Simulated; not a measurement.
# Leg parameters from the data-sheet maxima

Problem. A cooler leg with hot side Th reaches dT,max = Z Tc^2/2, Tc = Th - dT,max, Z = S^2/(R K), at the current S Tc/R and the voltage S Th. Find S, R, Z and K.

Inputs (values chosen for the exercise):
- Th = 310 K (hot-side temperature)

dT,max = 104.33921 K
current at dT,max = 2.3370444 A
voltage at dT,max = 85.87 mV

Answer. S = V/Th, R = S Tc/I, Z = 2 dT,max/Tc^2 and K = S^2/(R Z).

S = 277.0 uV/K
R = 24.38 mohm
Z = 4.934 x 1e-3 1/K
K = 0.6380 mW/K

A small program, `OMP_NUM_THREADS=1 python calculate.py 2800114 2800115 out.jsonl`; Intel Xeon 2.30GHz, shared host, one thread, about 0.01 s.

Cost: the run behind this took under 0.01 s of wall time on one thread of Intel Xeon at 2.3 GHz. The machine was shared with other jobs, which can slow a run.
